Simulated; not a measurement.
Scattering rates of a carrier in a spherical band by Fermi's golden rule. Changing the effective mass m. Computed by a small Python program. Command: `OMP_NUM_THREADS=1 python calculate.py 3028936 3028937 out.jsonl scatter sweep`. One thread of a shared host (Intel(R) Xeon(R) Processor @ 2.30GHz), about 0.01 s of CPU time with the checks.

For isotropic or elastic processes the rate listed is the momentum relaxation rate; for polar optical scattering the out-scattering rate W and the momentum rate W (1 - (k'/k) <cos>) differ. Transfer to upper valleys is left out, so total rates above their minima (about 0.3 eV in GaAs) are too low.

Inputs (values chosen for the exercise, modelled on GaN):
```
quantity,value,unit
static permittivity eps_s,9.7,-
high-frequency permittivity eps_inf,5.3,-
density rho,6150,kg/m^3
sound velocity v_l,7730,m/s
acoustic deformation potential D_A,8.4,eV
optical phonon energy hbar w,91.3,meV
piezoelectric coupling K,0.1,-
ionised impurity density N_I,8.1e+16,1/cm^3
temperature T,400,K
carrier energy E,24,meV
neutral impurity density N_n,1.7e+15,1/cm^3
```

Crystal: polar. Band: parabolic. Impurity formula: Conwell-Weisskopf. Further scattering: neutral impurities.

Constants: k_B = 1.380649e-23 J/K; e = 1.602176634e-19 C; hbar = 1.054571817e-34 J s; m_0 = 9.1093837015e-31 kg; eps_0 = 8.8541878128e-12 F/m; k_B = 8.617333262e-05 eV/K; hbar = 6.582119569e-16 eV s.

Method:
- Parabolic band: E = hbar^2 k^2/(2 m), speed v = hbar k/m, states per spin, volume and energy g(E) = m k/(2 pi^2 hbar^2). Masses are multiplied by m_0 and all formulas are in SI units.
- Acoustic deformation potential (elastic, equipartition, absorption and emission together): 1/tau = 2 pi k_B T D_A^2 g(E)/(hbar rho v_l^2).
- Singly charged impurities, momentum relaxation: 1/tau = N_I e^4 m (1 + 2 alpha E) Phi/(8 pi (eps_s eps_0)^2 hbar^3 k^3), with alpha = 0 for a parabolic band.
- Conwell-Weisskopf: Phi = ln(1 + y^2), y = 4 pi eps_s eps_0 E N_I^(-1/3)/e^2 (largest impact parameter N_I^(-1/3)/2).
- Phonon occupation N_q = 1/(exp(hbar w/(k_B T)) - 1).
- Polar optical, unscreened: W = e^2 w (1/eps_inf - 1/eps_s) m (1 + 2 alpha E') ln|(k + k')/(k - k')| / (4 pi eps_0 hbar^2 k), times N_q for absorption (E' = E + hbar w) and N_q + 1 for emission (E' = E - hbar w > 0), with alpha = 0 for a parabolic band; mean cosine of the angle <cos> = (k^2 + k'^2)/(2 k k') - 1/ln|(k + k')/(k - k')|.
- Momentum rate of a polar process: W (1 - (k'/k) <cos>).
- Piezoelectric (elastic, unscreened, momentum relaxation): 1/tau = e^2 K^2 k_B T m (1 + 2 alpha E)/(2 pi eps_s eps_0 hbar^3 k), with alpha = 0 for a parabolic band.
- Neutral impurities (Erginsoy): 1/tau = 20 N_n a_B hbar/m, a_B = 4 pi eps_s eps_0 hbar^2/(m e^2).
- Rates add: 1/tau_m is the sum, and the mean free path is v tau_m.

One run for each value:
```
effective mass m (m_0),acoustic rate (1/s),ionised-impurity rate (1/s),momentum relaxation time tau_m (fs),mean free path (nm)
0.069,9.6809e+10,4.6068e+12,131.56,46.017
0.094,1.5393e+11,3.9469e+12,138.58,41.529
0.130,2.5036e+11,3.3562e+12,140.43,35.786
0.180,4.0790e+11,2.8522e+12,136.66,29.597
0.240,6.2800e+11,2.4701e+12,129.10,24.213
0.330,1.0125e+12,2.1065e+12,117.01,18.715
0.450,1.6124e+12,1.8039e+12,102.64,14.059
0.620,2.6075e+12,1.5368e+12,86.48,10.091
```

Over the rows, acoustic rate (1/s) rises from 9.68e10 to 2.61e12 (exponent d ln y / d ln x about 1.5 throughout); ionised-impurity rate (1/s) falls from 4.61e12 to 1.54e12 (exponent d ln y / d ln x about -0.50 throughout); momentum relaxation time tau_m (fs) goes from 132 through a maximum among these rows, 140 at 0.130, to 86.5. The exponent of acoustic rate stays at 1.5: g(E) scales as m^(3/2). The exponent of ionised-impurity rate stays at -0.50: the Rutherford prefactor scales as m^(-1/2).

Caution (all rows): Erginsoy's formula holds for k a_B below about 0.5 and for dopants that stay neutral, which means low temperature; elsewhere it is only a rough constant rate.

Extremes, crossings and ranges named in words are read from the listed rows.
